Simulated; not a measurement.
Interface traps by the conductance method, a continuum of levels: admittance against frequency.

MOS capacitor on an n-type substrate; psi is the band bending, negative in depletion; only majority carriers are counted. The traps exchange electrons with the conduction band; their admittance lies in parallel with Cd, and that pair in series with Cox and Rs. w = 2 pi f.

Cox = 3.9 eps0/EOT, LD = sqrt(eps0 eps_r Vt/(q Nd)), u = psi/Vt, Cd = (eps0 eps_r/(sqrt(2) LD)) |exp(u) - 1|/sqrt(exp(u) - u - 1); ns = Nd exp(u); tau = 1/(sn vth ns), Cit = q Dit (Dit per eV). With x = w tau: Gp/w = Cit ln(1 + x^2)/(2 x), Cp = Cd + Cit arctan(x)/x. Z = Rs + 1/(i w Cox) + 1/(Gp + i w Cp); the bridge reads 1/Z = Gm + i w Cm. Ignoring Rs: Gp/w = w Cox^2 Gm/[Gm^2 + w^2 (Cox - Cm)^2].

Inputs (values chosen for the exercise); band and dielectric values close to those of silicon: temperature T = 300 K; relative permittivity eps_r = 11.5; donor density Nd = 2.6e16 cm^-3; equivalent oxide thickness EOT = 28 nm; band bending psi ps = -0.122 V; capture cross-section for electrons sn = 1.7e-16 cm^2; thermal velocity vth = 2.4e7 cm/s; interface trap density Dit = 9.3e11 cm^-2 eV^-1; series resistance times area Rs = 0.021 ohm cm^2.

Constants: q = 1.602176634e-19 C, kB = 1.380649e-23 J/K, Vt = kB T/q, eps0 = 8.8541878128e-14 F/cm where lengths are in cm. Results are converted to the units shown.

Admittance against frequency:
```
f (Hz)        x  Gp/w (nF/cm^2)  Cp (nF/cm^2)  Cm (nF/cm^2)  Gm/w (nF/cm^2)  extracted Gp/w (nF/cm^2)
4700    0.03120           2.323         296.0         87.05          0.2057                     2.378
10000   0.06638           4.935         295.8         87.04          0.4372                     5.050
21000    0.1394           10.29         295.1         87.00          0.9141                     10.53
45000    0.2987           21.32         291.8         86.78           1.921                     21.82
96000    0.6373           39.85         279.7         85.94           3.789                     40.81
2e5       1.328           57.02         250.9         83.57           6.237                     58.59
4.3e5     2.854           57.77         211.4         79.14           7.967                     60.10
9.2e5     6.107           44.47         181.4         74.32           7.798                     48.16
2e6       13.28           29.05         163.8         70.67           6.619                     35.74
4.1e6     27.22           18.09         155.4         68.63           6.076                     30.52
8.8e6     58.42           10.38         151.0         67.21           7.380                     35.04
```

Gp/w goes from 2.32 through a maximum of 57.8 (at f = 4.3e5 Hz among the rows listed) to 10.4 nF/cm^2; the exact peak is 60.0 nF/cm^2 at 2.98e5 Hz. Cp falls from 296 towards Cd = 147 nF/cm^2 as the traps cease to follow. Among the rows the measured Gm/w is largest at 4.3e5 Hz. In the last row the extracted value is 3.38 times the true one: the loss in Rs grows with frequency and passes for traps.

A small program, `OMP_NUM_THREADS=1 python calculate.py 2030118 2030119 out.jsonl`; Intel Xeon 2.30GHz, shared host, one thread, about 0.02 s.
